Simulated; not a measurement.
From critical radius r_c back to interface energy gamma: diffusion-limited precipitation (Ham) of oxygen in silicon, with curvature and internal gettering. Computed by a small Python program. Command: `OMP_NUM_THREADS=1 python calculate.py 3001538 3001539 out.jsonl oxyprecip inv`. One thread of a shared host (Intel(R) Xeon(R) Processor @ 2.30GHz), about 0.01 s of CPU time with the checks.

N equal spheres grow from a supersaturated solution; each draws the steady flux of an isolated sphere, and the matrix concentration C falls as they grow.

Inputs (values chosen for the exercise, modelled on interstitial oxygen and iron in Czochralski silicon):
```
quantity                                 value    unit
oxygen concentration C0                1.1e+18  1/cm^3
solubility prefactor                   7.5e+22  1/cm^3
solubility energy                         1.52      eV
diffusion prefactor                       0.12  cm^2/s
diffusion energy                          2.52      eV
oxygen density in the precipitate C_p  4.6e+22  1/cm^3
temperature T                             1150       C
```

Constants: k_B = 8.617333262e-05 eV/K; k_B = 1.380649e-23 J/K.

Method. C* and D are prefactor x exp(-energy/(k_B T)); S = C0/C*; capillary length l = 2 gamma/(C_p k_B T); critical radius r_c = l/ln S (strain ignored). Temperatures in kelvin are T(C) + 273.15.

Question. A run gave the result below. Find the interface energy gamma, known to lie between 0.28 and 0.64 J/m^2.

critical radius r_c = 0.6277922 nm

Answer.

Each step takes the trial c = (a f_b - b f_a)/(f_b - f_a), f being the result less the target and a, b, c the logarithms of the listed values; c replaces end b, the old b replaces a if the sign of f changed, and otherwise f_a is halved.

Scan of the range:
```
interface energy gamma (J/m^2)  critical radius r_c (nm)
0.280                                            0.49005
0.321                                            0.56181
0.369                                            0.64582
0.423                                            0.74033
0.486                                            0.85059
0.558                                            0.97660
0.640                                            1.12012
```

False position (Illinois rule, in the logarithm of the input) inside the bracket:
```
step     end a     end b     trial  critical radius r_c (nm)
1     0.321000  0.369000  0.358129                  0.626793
2     0.369000  0.358129  0.358692                  0.627778
3     0.369000  0.358692  0.358708                  0.627806
4     0.358692  0.358708  0.358700                  0.627792
```

Critical radius r_c rises at every point of a 13-point scan of the range (every second point is shown), so one value fits; it is bracketed by 0.321 and 0.369. The scan shows a pure power law with exponent 1.0000, so scaling from any one row also gives the answer directly. Answer: interface energy gamma = 0.3587 J/m^2.
